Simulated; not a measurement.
Bond-orbital model of a tetrahedral semiconductor (Harrison's universal couplings): sweeps and comparisons. A value that a table varies takes the place of the one given here.

Hybrid level eh = (es + 3 ep)/4; metallic energy V1 = (ep - es)/4 for each atom; covalent energy V2 = 3.22 hbar^2/(m d^2); polar energy V3 = (ehc - eha)/2; hbar^2/m = 2c, c = hbar^2/2m0. Polarity ap = V3/sqrt(V2^2 + V3^2), covalency ac = V2/sqrt(V2^2 + V3^2). p-p coupling at Gamma Exx = (4/3)(2.22 - 2 x 0.63) hbar^2/(m d^2) = 1.28 hbar^2/(m d^2), s-s coupling Ess = 4 x 1.32 hbar^2/(m d^2).

Constants: hbar^2/2m0 = 3.80998211 eV angstrom^2; e^2/(4 pi eps0) = 14.39964547 eV angstrom.

Inputs chosen for the exercise (near tabulated values for Ge; the model gives trends, and its gaps can be far from the real ones; the results hold for these values, not for the real material): esc = -15.03 eV (s level, cation); epc = -7.33 eV (p level, cation); esa = -15.03 eV (s level, anion); epa = -7.33 eV (p level, anion); d = 2.43 angstrom (bond length); Z = 4 (valence electrons of the anion).

## Polarity, charge and susceptibility across compounds

Compounds, values chosen for the exercise (eV, angstrom):

| name | esc | epc | esa | epa | d | Z |
|---|---|---|---|---|---|---|
| diamond-like | -19.29 | -10.91 | -19.29 | -10.91 | 1.54 | 4 |
| GaN-like | -11.42 | -5.73 | -26.22 | -13.74 | 1.95 | 5 |
| GaP-like | -11.41 | -5.73 | -19.01 | -9.42 | 2.37 | 5 |
| InAs-like | -10.16 | -5.38 | -19.2 | -8.89 | 2.62 | 5 |
| AlAs-like | -10.55 | -5.66 | -18.94 | -8.97 | 2.44 | 5 |
| InP-like | -10.03 | -5.39 | -18.97 | -9.42 | 2.53 | 5 |

Z* = 4 ap - (Z - 4). Bond-orbital susceptibility: eps = 1 + gamma^2 pi N e^2 d^2 V2^2/(3 (V2^2 + V3^2)^(3/2)) with N = 8 electrons per cell of volume 16 d^3/(3 sqrt3), e^2 = e^2/(4 pi eps0) and gamma = 1 (no scale factor, so all values come out low).

Series:

| name | V2 (eV) | V3 (eV) | ap | Z* | eps |
|---|---|---|---|---|---|
| diamond-like | 10.346 | 0.000 | 0.000 | 0.000 | 3.46 |
| GaN-like | 6.453 | 4.854 | 0.601 | 1.405 | 2.59 |
| GaP-like | 4.368 | 2.334 | 0.471 | 0.885 | 3.60 |
| InAs-like | 3.574 | 2.446 | 0.565 | 1.259 | 3.35 |
| AlAs-like | 4.121 | 2.290 | 0.486 | 0.943 | 3.60 |
| InP-like | 3.833 | 2.629 | 0.566 | 1.262 | 3.27 |

What can be read from the table?

The most polar is GaN-like (ap = 0.60) and the least diamond-like. eps - 1 goes as ac^3/(d V2), that is as d ac^3: the largest value, 3.60, is that of AlAs-like and the smallest that of GaN-like; long and covalent bonds polarise most; the scale factor, held fixed here, grows down the periodic table and changes the order of real crystals. Short bonds raise V2 as 1/d^2 and so lower the polarity for a given V3.

## Natural valence-band line-up

Ev is the lower root of [[epa, 1.28 u], [1.28 u, epc]], u = hbar^2/(m d^2). Without interface dipole the offset is the difference of Ev. With the dipole taken as complete, the mean hybrid levels (ehc + eha)/2 line up instead, so Ev less that mean is compared. Offsets are against the first row.

Line-up (eV):

| name | Ev | mean hybrid | offset, natural | offset, hybrids aligned |
|---|---|---|---|---|
| diamond-like | -15.023 | -13.005 | 0.000 | 0.000 |
| GaN-like | -14.491 | -12.006 | 0.532 | -0.467 |
| GaP-like | -10.109 | -9.484 | 4.914 | 1.393 |
| InAs-like | -9.393 | -9.021 | 5.630 | 1.646 |
| AlAs-like | -9.644 | -9.172 | 5.379 | 1.546 |
| InP-like | -9.931 | -9.179 | 5.091 | 1.265 |

What can be read from the table?

On the natural scale InAs-like has the highest valence band and diamond-like the lowest, 5.63 eV apart; Ev is the anion p level pushed down by the p-p coupling, most for short and weakly polar bonds; cation d levels, left out, change the order of some real compounds. Aligning the hybrids changes the offsets by up to 3.98 eV (InAs-like) and reverses the sign for GaN-like.

## Bond length

d is scaled; levels stay. E0 is the s-like conduction level less Ev at Gamma (Ess = 5.28 u, Exx = 1.28 u); Z* = 4 ap - (Z - 4).

Against d:

| d/d0 | V2 (eV) | ap | Z* | Ev (eV) | E0 (eV) |
|---|---|---|---|---|---|
| 0.94 | 4.703 | 0.0000 | 0.000 | -9.199 | 1.881 |
| 0.96 | 4.509 | 0.0000 | 0.000 | -9.122 | 1.485 |
| 0.98 | 4.327 | 0.0000 | 0.000 | -9.050 | 1.114 |
| 0.99 | 4.240 | 0.0000 | 0.000 | -9.015 | 0.937 |
| 1.00 | 4.155 | 0.0000 | 0.000 | -8.982 | 0.765 |
| 1.01 | 4.073 | 0.0000 | 0.000 | -8.949 | 0.599 |
| 1.02 | 3.994 | 0.0000 | 0.000 | -8.918 | 0.437 |
| 1.04 | 3.842 | 0.0000 | 0.000 | -8.857 | 0.127 |

What can be read from the table?

Compression raises V2 and E0: dE0/d ln(volume) = -5.64 eV, of which the valence band gives -1.10. The bond stays non-polar.

## What each value does

The bond-antibond splitting is 2 sqrt(V2^2 + V3^2). E0 is the upper root of [[esa, 5.28 u], [5.28 u, esc]] less the lower root of [[epa, 1.28 u], [1.28 u, epc]], u = hbar^2/(m d^2). Each row changes one parameter from the base and keeps the others.

Results:

| case | ap | bond-antibond splitting (eV) | Ev (eV) | E0 (eV) |
|---|---|---|---|---|
| base | 0.0000 | 8.310 | -8.982 | 0.765 |
| esc = -14.53 eV | 0.0150 | 8.311 | -8.982 | 1.020 |
| epc = -6.83 eV | 0.0451 | 8.319 | -8.751 | 0.534 |
| esa = -14.53 eV | -0.0150 | 8.311 | -8.982 | 1.020 |
| epa = -6.83 eV | -0.0451 | 8.319 | -8.751 | 0.534 |
| d = 2.48 angstrom | 0.0000 | 7.979 | -8.916 | 0.427 |

How do the results move?

The largest shifts from the base row, up to three for each result and ties (the steps differ in size, so this ranks the rows, not the parameters). ap: epc +0.0451, epa -0.0451, esc +0.0150, esa -0.0150; unchanged at the printed digits by d. bond-antibond splitting (eV): d -0.332, epc +0.008, epa +0.008. Ev (eV): epc +0.231, epa +0.231, d +0.066; unchanged at the printed digits by esc and esa. E0 (eV): d -0.338, esc +0.255, esa +0.255.

Computed by a small Python program: `OMP_NUM_THREADS=1 python calculate.py 1452582 1452583 out.jsonl` (the numbers bound the seed that draws the inputs); one thread of a shared host (Intel(R) Xeon(R) Processor @ 2.30GHz), about 0.01 s for the whole set of steps.
